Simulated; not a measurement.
Inside a calculation. Model: crystal pulling from the melt: segregation, interface stability, heat balance and point-defect regime. Computed by a small Python program that keeps every step. Command: `OMP_NUM_THREADS=1 python calculate.py 3016714 3016715 out.jsonl pull walk`. One thread of a shared host (Intel(R) Xeon(R) Processor @ 2.30GHz), about 0.01 s of CPU time with the checks. Intermediate numbers are printed to about 6 digits and carried at full precision; extremes and crossings named in words are read from the listed rows.

A dilute solute; steady pulling with a flat interface unless it is found unstable.

Inputs (values chosen for the exercise, modelled on antimony in silicon):
```
quantity                         value          unit
equilibrium coefficient k0       0.023             -
initial melt concentration C0  1.1e+16        1/cm^3
diffusivity in the melt D       0.0002        cm^2/s
kinematic viscosity nu          0.0028        cm^2/s
crystal rotation                    15           rpm
pull rate V                       0.43        mm/min
gradient in the melt G_L            10          K/cm
solid conductivity k_S            22.6       W/(m K)
melt conductivity k_L             62.6       W/(m K)
latent heat per volume L          4100        J/cm^3
melting point T_m                 1685             K
interface energy gamma            0.39         J/m^2
frozen fraction g                 0.67             -
critical ratio xi_c               0.13  mm^2/(min K)
evaporation number beta           0.15             -
```

Loss from the melt surface: evaporation.

Constants: k_B = 1.380649e-23 J/K.

## Boundary layer and effective coefficient

delta = 1.61 D^(1/3) nu^(1/6) omega^(-1/2), omega = 2 pi rpm/60; k_eff = k0/[k0 + (1 - k0) exp(-V delta/D)] (Burton, Prim and Slichter); the melt at the interface is enriched by k_eff/k0.

boundary layer delta = 282.035 micrometre

V delta/D = 0.101062

k_eff = 0.0253839

enrichment at the interface = 1.10365

k_eff has moved 0.2 % of the way from k0 to 1. A 10 % ripple of V gives striations of 0.98 % in C_s, since d ln k_eff/d ln V = (1 - k_eff) V delta/D.

## Concentration at the frozen fraction g

Axial profile: C_s = k_eff C0 (1 - g)^(k_eff - 1 + beta), where beta, the evaporation velocity times the free melt area over the volume growth rate, is taken constant; bulk melt C_L = C_s/k_eff. Usable fraction: the g at which C_s has changed by 30 % from its first value (0.99 at most).

C_s = 6.96613e+14 1/cm^3

C_L = 2.74431e+16 1/cm^3

usable fraction = 0.272517

C_s rises along the crystal, evaporation notwithstanding.

## Heat balance and the ratio V/G

k_S G_S = k_L G_L + L V; the largest rate for this G_S, with G_L = 0, is k_S G_S/L. Voronkov: the crystal grows vacancy-rich if V/G_S > xi_c and interstitial-rich if below; at fixed G_L the neutral rate solves V = xi_c G_S(V).

gradient in the solid G_S = 40.7006 K/cm

largest rate = 1.34610 mm/min

V/G_S = 0.105650 mm^2/(min K)

neutral pull rate = 0.593293 mm/min

V/G_S is 0.81 xi_c: interstitials survive and can form dislocation loops. Latent heat makes up 32 % of the flux.

## Constitutional supercooling

Liquidus slope per concentration (van 't Hoff): |m| = k_B T_m^2 (1 - k0)/L. Solute gradient at the interface: G_C = (V/D) C_s (1 - k0)/k0. Constitutional supercooling sets in when |m| G_C > G_L. Critical C_s from the equality.

|m| = 9.34101e-21 K cm^3

|m| G_C = 9.90465e-04 K/cm

critical C_s = 7.03319e+18 1/cm^3

ratio |m| G_C/G_L = 9.90465e-05

The interface is stable by this test, with a margin of 10000.

## Morphological stability

Liquidus slope per concentration (van 't Hoff): |m| = k_B T_m^2 (1 - k0)/L. Solute gradient at the interface: G_C = (V/D) C_s (1 - k0)/k0. Constitutional supercooling sets in when |m| G_C > G_L. Mullins-Sekerka for a thick solute layer: a ripple of wave number w grows if S(w) = -Gam w^2 - G* + |m| G_C (w* - V/D)/(w* - (1 - k0) V/D) > 0, Gam = gamma T_m/L, G* = (k_S G_S + k_L G_L)/(k_S + k_L), w* = V/(2D) + sqrt((V/(2D))^2 + w^2). The critical C_s is that at which the maximum of S over w is zero.

critical C_s, Mullins-Sekerka = 1.28060e+19 1/cm^3

wavelength at onset = 1691.50 micrometre

ratio to the constitutional value = 1.82080

The full theory allows 1.82 times more solute: the weighted gradient G* replaces G_L, and capillarity and lateral diffusion help. At g the interface is stable. Caution: the onset wavelength exceeds the stirred boundary layer, so flow cuts off the solute field assumed in this theory.

## Along the crystal

Axial profile: C_s = k_eff C0 (1 - g)^(k_eff - 1 + beta), where beta, the evaporation velocity times the free melt area over the volume growth rate, is taken constant; bulk melt C_L = C_s/k_eff.

Axial profile:
```
g     C_s (1/cm^3)  C_s/C_s(0)  the same for k0, no loss  C_s over constitutional limit  C_s over Mullins-Sekerka limit
0.00   2.79222e+14      1.0000                    1.0000                    3.97007e-05                     2.18040e-05
0.20   3.35632e+14      1.2020                    1.2436                    4.77212e-05                     2.62089e-05
0.40   4.25491e+14      1.5238                    1.6472                    6.04976e-05                     3.32258e-05
0.60   5.94426e+14      2.1289                    2.4479                    8.45174e-05                     4.64177e-05
0.75   8.75828e+14      3.1367                    3.8745                    1.24528e-04                     6.83919e-05
0.85   1.33462e+15      4.7798                    6.3820                    1.89761e-04                     1.04218e-04
0.92   2.24120e+15      8.0266                   11.7945                    3.18660e-04                     1.75011e-04
0.97   5.03200e+15     18.0215                   30.7505                    7.15465e-04                     3.92940e-04
```

C_s changes by a factor 18.0 up to g = 0.97, against 30.8 for k0 without loss. Neither limit is reached.

Checks made by the program: the striation formula against a difference (relative difference below 1e-10).
